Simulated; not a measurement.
# Changing the gap L

Model: sublimation growth of silicon carbide: vapour species, transport through an inert gas, growth rate and heat balance. Computed by a small Python program. Command: `OMP_NUM_THREADS=1 python calculate.py 3121547 3121548 out.jsonl pvt sweep`. One thread of a shared host (Intel(R) Xeon(R) Processor @ 2.30GHz), about 0.01 s of CPU time with the checks.

One-dimensional transport from source to seed; both surfaces are in equilibrium with SiC and carbon. Silicon is in excess in the vapour, so the carbon flux sets the growth. Molar volume of SiC 12.47 cm^3/mol; masses 28.09, 68.18 and 52.11 g/mol for Si, Si2C and SiC2.

Inputs (values chosen for the exercise, of the order of those over SiC in contact with graphite): A(Si) = 12.81; B(Si) = 27460 K; A(Si2C) = 14.87; B(Si2C) = 34180 K; A(SiC2) = 15.09; B(SiC2) = 34090 K; seed temperature T = 2360 K; source less seed temperature = 16 K; inert gas pressure p = 330 Pa; diffusivity at 273 K and 1e5 Pa = 0.12 cm^2/s; temperature exponent of D = 1.62; sticking coefficient alpha = 1; boule length = 3.3 cm.

Constants: k_B = 1.380649e-23 J/K; u = 1.6605390666e-27 kg; N_A = 6.02214076e+23 1/mol.

Method:
- log10(p_i/Pa) = A_i - B_i/T.
- D = D0 (T_m/273)^n (1e5/p) at the mean temperature T_m. Flux of species i: J_i = (p_source - p_seed)/(R_d + R_i), R_d = k_B T_m L/D, R_i = 2 sqrt(2 pi m_i k_B T_m)/alpha for the two surfaces. Growth rate = (J_Si2C + 2 J_SiC2) V_m/N_A.
- Excess silicon = (J_Si + 2 J_Si2C + J_SiC2)/(J_Si2C + 2 J_SiC2) - 1.

One run for each value:
```
gap L (cm)  growth rate (mm/h)  R_d/R_i for SiC2
0.05                   0.51455              0.51
0.11                   0.36816              1.12
0.23                   0.23469              2.34
0.48                   0.13372              4.89
1.00                   0.07057             10.18
2.20                   0.03377             22.41
4.70                   0.01619             47.87
10.00                  0.00769            101.85
```

Over the rows, growth rate (mm/h) falls from 0.515 to 0.00769 (exponent d ln y / d ln x -0.42 between the first rows and -0.99 between the last); R_d/R_i for SiC2 rises from 0.509 to 102 (exponent d ln y / d ln x about 1.00 throughout). At the high end the exponent of growth rate is -0.99, close to -1: diffusion through the gas.
